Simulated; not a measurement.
# From one set of inputs to another, one input at a time

Model: low-temperature mobility of a two-dimensional electron gas with static screening. Computed by a small Python program. Command: `OMP_NUM_THREADS=1 python calculate.py 3010154 3010155 out.jsonl twodeg ladder`. One thread of a shared host (Intel(R) Xeon(R) Processor @ 2.30GHz), about 0.07 s of CPU time with the checks.

One subband is filled, the gas is degenerate and scatters at the Fermi circle; one permittivity serves on both sides of the interface. All formulas are in SI units, masses times m_0. Piezoelectric and polar phonons are left out, and n_s is taken as set by a gate, independent of N_i.

The inputs printed are set A. Set A is modelled on a GaN heterojunction; the values taken over come from a set modelled on a GaAs heterojunction. Inputs not listed in the table keep their values of set A, so the rows need not describe a real material.

Inputs (values chosen for the exercise, modelled on a GaN heterojunction):

| quantity | value | unit |
|---|---|---|
| in-plane mass m | 0.198 | m_0 |
| mass across the layer m_z | 0.202 | m_0 |
| permittivity eps | 9.76 | - |
| valley degeneracy g_v | 1 | - |
| sheet density n_s | 1.1e+13 | 1/cm^2 |
| depletion charge N_d | 9.2e+10 | 1/cm^2 |
| roughness height Delta | 0.46 | nm |
| correlation length Lambda | 6.3 | nm |
| remote charge density N_i | 9e+11 | 1/cm^2 |
| distance d of the charges from the interface | 11 | nm |
| density rho | 6150 | kg/m^3 |
| sound velocity v_l | 8200 | m/s |
| deformation potential D_A | 9.2 | eV |
| temperature T | 20 | K |

Wave function: Fang-Howard. Roughness spectrum: Gaussian.

Constants: m_0 = 9.1093837015e-31 kg; e = 1.602176634e-19 C; eps_0 = 8.8541878128e-12 F/m; hbar = 1.054571817e-34 J s; k_B = 1.380649e-23 J/K.

Method:
- k_F = sqrt(2 pi n_s/g_v); E_F = hbar^2 k_F^2/(2 m); q_TF = g_v m e^2/(2 pi eps eps_0 hbar^2); Fang-Howard parameter b = [12 m_z e^2 (N_d + 11 n_s/32)/(eps eps_0 hbar^2)]^(1/3), mean depth 3/b; effective field F = e (N_d + n_s/2)/(eps eps_0).
- Form factors with u = q/b: screening G(q) = [1 + 9u/8 + 3u^2/8]/(1 + u)^3, remote charge P(q) = exp(-q d)/(1 + u)^3. Dielectric function eps(q) = 1 + q_TF G(q)/q, with q = 2 k_F sin(theta/2).
- Roughness: <|U|^2> = (e F)^2 S(q), S = pi Delta^2 Lambda^2 exp(-q^2 Lambda^2/4).
- 1/tau_t = (m/(pi hbar^3)) int_0^pi (1 - cos theta) <|U|^2>/eps(q)^2 dtheta; the quantum rate 1/tau_q drops the factor (1 - cos theta); 200 Gauss-Legendre points in s with theta = pi s^2, s from 0 to 1; mu = e tau_t/m.
- Remote charges: <|U|^2> = N_i [e^2 P(q)/(2 eps eps_0 q)]^2.
- Unscreened deformation potential in equipartition: 1/tau = m D_A^2 k_B T I/(rho v_l^2 hbar^3), I = int |psi|^4 dz = 3 b/16 for the Fang-Howard function (used for both wave-function options); mu = e tau/m. Bloch-Grueneisen temperature T_BG = 2 hbar v_l k_F/k_B.
- At the Fermi circle the rates add, so 1/mu is the sum; sheet resistance 1/(n_s e mu); mean free path hbar k_F mu/e; the quantum time adds the rates 1/tau_q, with the isotropic acoustic rate e/(m mu).

Each row keeps all changes above it:

| input moved | from | to | mobility mu (cm^2/(V s)) | remote-charge mobility (cm^2/(V s)) | sheet resistance (ohm) |
|---|---|---|---|---|---|
| set A | - | - | 10034 | 5.732e+06 | 56.6 |
| deformation potential D_A (eV) | 9.2 | 11 | 9772 | 5.732e+06 | 58.1 |
| mass across the layer m_z (m_0) | 0.202 | 0.0653 | 8574 | 6.361e+06 | 66.2 |
| sheet density n_s (1/cm^2) | 1.1e+13 | 1.5e+12 | 9789 | 4.068e+05 | 425.1 |
| distance d of the charges from the interface (nm) | 11 | 32 | 10013 | 5.675e+06 | 415.6 |
| in-plane mass m (m_0) | 0.198 | 0.0692 | 45573 | 6.958e+06 | 91.3 |
| correlation length Lambda (nm) | 6.3 | 1.6 | 70121 | 6.958e+06 | 59.3 |
| temperature T (K) | 20 | 40 | 68204 | 6.958e+06 | 61.0 |

Mobility mu goes from 10000 to 68200, a factor 6.80 in all. The largest single move comes from in-plane mass m (a factor 4.55). Remote-charge mobility goes from 5.73e6 to 6.96e6, a factor 1.21 in all. The largest single move comes from sheet density n_s (a factor 0.0640), but it runs against the net change; the largest move in the direction of the net change is distance d of the charges from the interface (a factor 13.9). Sheet resistance goes from 56.6 to 61.0, a factor 1.08 in all. The largest single move comes from sheet density n_s (a factor 6.42), and in-plane mass m works against it (a factor 0.220). The single moves hold for this order of the switches; the total does not depend on the order.

Caution (rows set A, deformation potential D_A, mass across the layer m_z, sheet density n_s, distance d of the charges from the interface, in-plane mass m, correlation length Lambda): T is below the Bloch-Grueneisen temperature T_BG, so equipartition fails: the acoustic mobility is only a lower bound and the acoustic share of 1/mu is overstated. Caution (rows temperature T): T is not well above T_BG, where phonon scattering freezes out faster than equipartition says; the acoustic mobility is a lower bound.

Extremes, crossings and ranges named in words are read from the listed rows.
